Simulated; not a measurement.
Worked calculation: low-temperature mobility of a two-dimensional electron gas with static screening. Computed by a small Python program that keeps every step. Command: `OMP_NUM_THREADS=1 python calculate.py 3015144 3015145 out.jsonl twodeg walk`. One thread of a shared host (Intel(R) Xeon(R) Processor @ 2.30GHz), about 0.01 s of CPU time with the checks. Intermediate numbers are printed to about 6 digits and carried at full precision; extremes and crossings named in words are read from the listed rows.

One subband is filled, the gas is degenerate and scatters at the Fermi circle; one permittivity serves on both sides of the interface. All formulas are in SI units, masses times m_0. Piezoelectric and polar phonons are left out, and n_s is taken as set by a gate, independent of N_i.

Inputs (values chosen for the exercise, modelled on a GaN heterojunction):
```
quantity                                        value    unit
in-plane mass m                                 0.207     m_0
mass across the layer m_z                       0.199     m_0
permittivity eps                                 9.51       -
valley degeneracy g_v                               1       -
sheet density n_s                             8.6e+12  1/cm^2
depletion charge N_d                          9.2e+10  1/cm^2
roughness height Delta                           0.39      nm
correlation length Lambda                         2.5      nm
remote charge density N_i                     4.6e+10  1/cm^2
distance d of the charges from the interface       37      nm
density rho                                      6150  kg/m^3
sound velocity v_l                               7880     m/s
deformation potential D_A                         8.7      eV
temperature T                                      10       K
```

Wave function: Fang-Howard. Roughness spectrum: exponential.

Constants: m_0 = 9.1093837015e-31 kg; e = 1.602176634e-19 C; eps_0 = 8.8541878128e-12 F/m; hbar = 1.054571817e-34 J s; k_B = 1.380649e-23 J/K.

## Fermi circle, screening and layer thickness

k_F = sqrt(2 pi n_s/g_v); E_F = hbar^2 k_F^2/(2 m); q_TF = g_v m e^2/(2 pi eps eps_0 hbar^2); Fang-Howard parameter b = [12 m_z e^2 (N_d + 11 n_s/32)/(eps eps_0 hbar^2)]^(1/3), mean depth 3/b; effective field F = e (N_d + n_s/2)/(eps eps_0).

k_F = 0.735088 1/nm

E_F = 99.4560 meV

q_TF = 0.822657 1/nm

b = 1.22041 1/nm

mean depth = 2.45820 nm

effective field F = 0.835687 MV/cm

q_TF/(2 k_F) = 0.56: screening is weak for back-scattering.

## The integrands at a few angles

Form factors with u = q/b: screening G(q) = [1 + 9u/8 + 3u^2/8]/(1 + u)^3, remote charge P(q) = exp(-q d)/(1 + u)^3. Dielectric function eps(q) = 1 + q_TF G(q)/q, with q = 2 k_F sin(theta/2). Roughness: <|U|^2> = (e F)^2 S(q), S = pi Delta^2 Lambda^2/(1 + q^2 Lambda^2/2)^(3/2). Remote charges: <|U|^2> = N_i [e^2 P(q)/(2 eps eps_0 q)]^2. The last two columns are (m/(pi hbar^3)) <|U|^2>/eps(q)^2.

Integrands (1e9/(s rad)):
```
theta (degrees)  q (1/nm)         G   eps(q)  roughness  remote charges
5                 0.06413  0.909167  12.6631     167.63     5.30152e+00
15                0.19190  0.765377   4.2812    1269.60     2.29635e-04
30                0.38051  0.614543   2.3286    2886.61     8.07444e-11
60                0.73509  0.440862   1.4934    2786.87     6.37286e-23
90                1.03957  0.351224   1.2779    1832.03     2.99309e-33
135               1.35826  0.287971   1.1744    1128.96     5.38721e-44
180               1.47018  0.270576   1.1514     957.12     9.38698e-48
```

## Interface roughness

1/tau_t = (m/(pi hbar^3)) int_0^pi (1 - cos theta) <|U|^2>/eps(q)^2 dtheta; the quantum rate 1/tau_q drops the factor (1 - cos theta); 200 Gauss-Legendre points in s with theta = pi s^2, s from 0 to 1; mu = e tau_t/m.

tau_t, roughness = 0.227110 ps

tau_q, roughness = 0.185089 ps

roughness mobility = 1929.69 cm^2/(V s)

tau_t/tau_q, roughness = 1.22703

k_F Lambda = 1.84.

## Remote charges

The formulas are those given above.

tau_t, charges = 236402 ps

tau_q, charges = 71.2297 ps

remote-charge mobility = 2.00864e+09 cm^2/(V s)

tau_t/tau_q, charges = 3318.87

With D = d + 3/b = 39.5 nm, k_F D = 29.01 and q_TF D = 32.46. When both are large, only small angles survive the factor exp(-2 q D) and tau_t/tau_q tends to (2 k_F D)^2, here 3370, close to the computed ratio.

## Acoustic phonons

Unscreened deformation potential in equipartition: 1/tau = m D_A^2 k_B T I/(rho v_l^2 hbar^3), I = int |psi|^4 dz = 3 b/16 for the Fang-Howard function (used for both wave-function options); mu = e tau/m. Bloch-Grueneisen temperature T_BG = 2 hbar v_l k_F/k_B.

acoustic mobility = 328776 cm^2/(V s)

T_BG = 88.4888 K

Caution: T is below the Bloch-Grueneisen temperature T_BG, so equipartition fails: the acoustic mobility is only a lower bound and the acoustic share of 1/mu is overstated.

## All together

At the Fermi circle the rates add, so 1/mu is the sum; sheet resistance 1/(n_s e mu); mean free path hbar k_F mu/e; the quantum time adds the rates 1/tau_q, with the isotropic acoustic rate e/(m mu).

Mobilities:
```
process           mu (cm^2/(V s))  share of 1/mu (%)
roughness                 1929.69            99.4164
remote charges        2.00864e+09        9.55087e-05
acoustic phonons           328776           0.583507
```

mobility mu = 1918.43 cm^2/(V s)

sheet resistance = 378.308 ohm

mean free path = 92.8219 nm

Dingle ratio tau_t/tau_q = 1.22888

The largest single share of 1/mu (99 %) belongs to roughness: the field presses the gas against the interface, and the rate goes as F^2. The Dingle ratio of 1.23 marks mostly large-angle scattering.

Checks made by the program: angular integral against adaptive quadrature (relative difference below 1e-10).
